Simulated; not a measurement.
Monte Carlo simulation of one carrier in a uniform electric field: one step, computed by a small program.

The force e F acts along +z. Flights end at the constant total rate Gamma; the part of Gamma that the real rates do not fill is self-scattering, which leaves k unchanged. One valley, no impurities and no intervalley scattering.

Question. Scattering event 1. Kane band: hbar^2 k^2/(2 m) = E (1 + alpha E), speed v = hbar k/(m (1 + 2 alpha E)), states per spin, volume and energy g(E) = m k (1 + 2 alpha E)/(2 pi^2 hbar^2); overlap factors are set to 1. Masses are multiplied by m_0 and all formulas are in SI units. Phonon occupation N_q = 1/(exp(hbar w/(k_B T)) - 1). Acoustic deformation potential (elastic, equipartition, absorption and emission together): 1/tau = 2 pi k_B T D_A^2 g(E)/(hbar rho v_l^2). Polar optical, unscreened: W = e^2 w (1/eps_inf - 1/eps_s) m (1 + 2 alpha E') ln|(k + k')/(k - k')| / (4 pi eps_0 hbar^2 k), times N_q for absorption (E' = E + hbar w) and N_q + 1 for emission (E' = E - hbar w > 0), with alpha = 0 for a parabolic band; mean cosine of the angle <cos> = (k^2 + k'^2)/(2 k k') - 1/ln|(k + k')/(k - k')|. Choice: with cumulative rates in the order acoustic, absorption, emission, the process is the first whose sum exceeds r2 Gamma; if none, self-scattering. Final state: E' = E, E + hbar w or E - hbar w gives k'. Isotropic processes: cos(theta) = 1 - 2 r3 from the z axis, phi = 2 pi r4, k' (sin theta cos phi, sin theta sin phi, cos theta). Polar processes: cos(b) = [1 + xi - (1 + 2 xi)^r3]/xi, xi = 2 k k'/(k - k')^2, b from the old direction n; new direction cos b n + sin b (cos phi e1 + sin phi e2), e1 = (z x n)/|z x n|, e2 = n x e1. Use row 1 of the random numbers.

Inputs (values chosen for the exercise, modelled on Ga2O3): effective mass m = 0.275 m_0; non-parabolicity alpha = 0.15 1/eV; static permittivity eps_s = 10.2; high-frequency permittivity eps_inf = 3.6; density rho = 5880 kg/m^3; sound velocity v_l = 6840 m/s; acoustic deformation potential D_A = 7.4 eV; optical phonon energy hbar w = 44.5 meV; lattice temperature T = 300 K.

Crystal: polar. Band: Kane.

k at the end of the flight (1/nm): [-0.0240000, -0.1200000, -0.1294446]

Random numbers (0.02 to 0.98, from up to 60 sets tried for early real events), one row a flight, columns r1, r2, r3, r4:
```
[[0.4091, 0.8736, 0.9201, 0.0633],
 [0.3556, 0.0360, 0.4132, 0.5605],
 [0.1907, 0.4353, 0.6449, 0.5421],
 [0.7334, 0.8637, 0.0550, 0.1506],
 [0.7039, 0.1565, 0.4929, 0.0378],
 [0.3932, 0.6999, 0.3740, 0.8552],
 [0.3503, 0.4400, 0.8360, 0.1884]]
```

Gamma = 232.2499 1e12/s

Constants: hbar = 1.054571817e-34 J s; m_0 = 9.1093837015e-31 kg; e = 1.602176634e-19 C; k_B = 1.380649e-23 J/K; hbar = 6.582119569e-16 eV s; eps_0 = 8.8541878128e-12 F/m; k_B = 8.617333262e-05 eV/K.

Give: cumulative rates; r2 Gamma; process chosen; k after event 1, the start of the next flight.

Answer.

cumulative rates (1e12/s): acoustic 0.26, absorption 48.54, emission 48.54

r2 Gamma = 202.9 1e12/s

Process chosen: self-scattering

k after event 1, the start of the next flight (1/nm): [-0.0240, -0.1200, -0.1294]

The run behind this took 2.8 s of wall time on one thread of Intel Xeon at 2.3 GHz. The host was shared with other jobs, which can slow a run.
